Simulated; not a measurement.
Worked calculation: time-domain thermoreflectance: layered heat flow under a modulated pulse train, and what the signal ratio measures. Computed by a small Python program that keeps every step. Command: `OMP_NUM_THREADS=1 python calculate.py 3111213 3111214 out.jsonl tdtr walk`. One thread of a shared host (Intel(R) Xeon(R) Processor @ 2.30GHz), about 0.1 s of CPU time with the checks. Intermediate numbers are printed to about 7 digits and carried at full precision; extremes and crossings named in words are read from the listed rows.

Pulses repeat at 80 MHz; heat is laid down at the surface, all layers are isotropic.

Inputs (values chosen for the exercise, modelled on aluminium on GaN): metal thickness d = 98 nm; metal conductivity = 120 W/(m K); metal heat capacity = 2.42 MJ/(m^3 K); boundary conductance G under the metal = 160 MW/(m^2 K); substrate conductivity kappa = 181 W/(m K); substrate heat capacity C = 2.64 MJ/(m^3 K); modulation frequency f = 12 MHz; spot radius w (1/e^2, pump and probe) = 3.6 micrometre; delay t = 250 ps.

Stack: metal, substrate.

## Length and time scales

Penetration depth sqrt(kappa/(pi f C)); effusivity sqrt(kappa C); cooling time of the metal d C_m/G; Kapitza length kappa/G.

penetration depth = 1.348565 micrometre

effusivity = 21859.55 W s^(1/2)/(m^2 K)

cooling time of the metal = 1482.25 ps

Kapitza length = 1131.25 nm

depth over spot radius = 0.3746013

The penetration depth is not small against the spot, so radial spreading in the substrate matters at f.

## Impedance at k = 0 and the modulation frequency

For radial wave number k and angular frequency W each layer has u = sqrt(4 pi^2 k^2 + i W C/kappa) and gamma = kappa u. Surface impedance from below: Z = 1/gamma for the substrate; a layer of thickness L maps Z to (Z + tanh(u L)/gamma)/(1 + gamma Z tanh(u L)); a boundary adds 1/G. Take k = 0 and W = 2 pi f.

Z of the substrate = 3.725317-3.725317i m^2 K/GW

Z at the surface = 9.269211-5.039546i m^2 K/GW

## Response at the modulation frequency

Response per absorbed watt H(W) = 2 pi int_0^(2/w) Z(k, W) exp(-pi^2 k^2 w^2) k dk by 20 Gauss-Legendre points.

H(2 pi f) = 0.2314629-0.1075548i K/mW

phase of H(2 pi f) = -24.92306 degrees

## Signal at one delay

Signal: X + iY = sum_(m = -M..M) H(2 pi (f + m f_r)) exp(i 2 pi m f_r t) exp(-pi (m/M)^2 x 4), f_r = 80 MHz, M = 4000, with H(-W) the complex conjugate of H(W); V_in = X, V_out = Y, ratio = -V_in/V_out.

V_in = 1.154989 K/mW

V_out = -0.09573007 K/mW

ratio -V_in/V_out = 12.06505

## Ratio and sensitivities against delay

Sensitivity S = ln(ratio'/ratio)/ln(1.01) for a rise of one input by 1 %.

Ratio and sensitivities:
```
t (ps)     ratio  S to kappa      S to G      S to d     S to C      S to w
100     15.18570   0.5509128   0.1577867  -0.8766143  0.3155797  -0.3418921
200     12.91988   0.5008977   0.0991706  -0.8398164  0.2843900  -0.3111341
400     10.05376   0.4316560   0.0152449  -0.6467504  0.2400171  -0.2695774
800      6.89746   0.3554875  -0.0886093  -0.4157440  0.1876395  -0.2265763
1500     4.34422   0.2946564  -0.1961955  -0.1956616  0.1374671  -0.1987467
2500     2.72609   0.2554765  -0.2893017  -0.0134025  0.0906687  -0.1929762
4000     1.63061   0.2261063  -0.3582462   0.1469725  0.0315307  -0.2104126
```

The largest sensitivity in size at 100 ps is to d (-0.88). The sensitivity to G changes sign between 400 and 800 ps, which helps to separate G from inputs whose sensitivity keeps its sign. At 400 ps an error of 3 % in d passes on as 4 % in kappa.

Checks made by the program: steady rise of a bare substrate, 1/(2 sqrt(pi) w kappa), from the same quadrature (relative difference below 1e-10).
